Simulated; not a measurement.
Photoconductance decay in a wafer: bulk and surface recombination modes, and iron detection by pair splitting. Inputs raised by 10 %, one at a time. Computed by a small Python program. Command: `OMP_NUM_THREADS=1 python calculate.py 3111996 3111997 out.jsonl pcd sens`. One thread of a shared host (Intel(R) Xeon(R) Processor @ 2.30GHz), about 0.03 s of CPU time with the checks.

Both faces of the wafer have the same S; injection is low and all coefficients are constant. x runs from -W/2 to W/2.

Inputs (values chosen for the exercise, modelled on p-type silicon):
```
quantity                                   value         unit
thickness W                                  300   micrometre
diffusivity D                               32.3       cm^2/s
bulk lifetime tau_b without iron              75  microsecond
surface recombination velocity S             5.1         cm/s
iron density [Fe]                        2.1e+11       1/cm^3
electron cross section of Fe_i           5.2e-15         cm^2
effective electron cross section of FeB  5.1e-16         cm^2
thermal velocity v_th                    1.1e+07         cm/s
boron density N_A                        2.5e+15       1/cm^3
storage temperature T                        298            K
```

Constants: k_B = 8.617333262e-05 eV/K.

Method:
- Even modes cos(a x) obey b tan b = S W/(2 D) with b = a W/2, odd modes sin(a x) obey -b cot b = S W/(2 D); each decays at the rate 1/tau_b + D a^2.
- tau_eff is the decay time of the first mode. The surface time is 1/(D a^2) of that mode; shortcuts for it are W/(2 S), W^2/(pi^2 D) and their sum, whose error is sum/surface time - 1.
- Low-injection rates add: 1/tau = 1/tau_eff + v_th sigma [Fe], with sigma of FeB before and of Fe_i after the pairs are split; [Fe] = C (1/tau_after - 1/tau_before), C = 1/(v_th (sigma_i - sigma_FeB)); a 1 % change needs about [Fe] = 0.01 C/tau_eff. The value for FeB is an effective one that includes re-emission from its level.
- Association time tau_a = 5.7e5 (T/N_A) exp(0.66 eV/(k_B T)) s with T in K and N_A in 1/cm^3 (an empirical form); the unpaired share is exp(-t/tau_a).

Runs:
```
input moved                                        from        to  tau_eff (microsecond)  surface time (microsecond)  drop of the lifetime (%)  tau_a (min)
base run                                              -         -                 73.136                      2943.5                    42.180       164.41
thickness W (micrometre)                            300       330                 73.302                      3238.1                    42.231       164.41
diffusivity D (cm^2/s)                             32.3     35.53                 73.136                      2943.3                    42.180       164.41
bulk lifetime tau_b without iron (microsecond)       75      82.5                 80.251                      2943.5                    44.269       164.41
surface recombination velocity S (cm/s)             5.1      5.61                 72.955                      2676.1                    42.124       164.41
electron cross section of Fe_i (cm^2)           5.2e-15  5.72e-15                 73.136                      2943.5                    44.763       164.41
effective electron cross section of FeB (cm^2)  5.1e-16  5.61e-16                 73.136                      2943.5                    41.721       164.41
storage temperature T (K)                           298     327.8                 73.136                      2943.5                    42.180        17.48
```

Exponents ln(y'/y) / ln(x'/x):
```
input                                    tau_eff  surface time  drop of the lifetime    tau_a
thickness W                                0.024         1.001                 0.013    0.000
diffusivity D                              0.000        -0.001                 0.000    0.000
bulk lifetime tau_b without iron           0.974         0.000                 0.507    0.000
surface recombination velocity S          -0.026        -0.999                -0.014    0.000
electron cross section of Fe_i             0.000         0.000                 0.624    0.000
effective electron cross section of FeB    0.000         0.000                -0.115    0.000
storage temperature T                      0.000         0.000                 0.000  -23.514
```

Among the inputs moved here: tau_eff answers most in size to bulk lifetime tau_b without iron (exponent +0.974), next to surface recombination velocity S (-0.026); its exponent is below 0.0005 for diffusivity D, electron cross section of Fe_i, effective electron cross section of FeB, storage temperature T. Its exponent +0.974 in bulk lifetime tau_b without iron: the bulk sets the decay. Surface time answers most in size to thickness W (exponent +1.001), and about equally to surface recombination velocity S (-0.999); its exponent is below 0.0005 for bulk lifetime tau_b without iron, electron cross section of Fe_i, effective electron cross section of FeB, storage temperature T. Its exponent +1.001 in thickness W: slow surfaces, W/(2 S). Its exponent -0.999 in surface recombination velocity S: slow surfaces, W/(2 S). Drop of the lifetime answers most in size to electron cross section of Fe_i (exponent +0.624), next to bulk lifetime tau_b without iron (+0.507); its exponent is below 0.0005 for diffusivity D, storage temperature T. tau_a answers most in size to storage temperature T (exponent -23.514); its exponent is below 0.0005 for thickness W, diffusivity D, bulk lifetime tau_b without iron, surface recombination velocity S, electron cross section of Fe_i, effective electron cross section of FeB.

Extremes, crossings and ranges named in words are read from the listed rows.
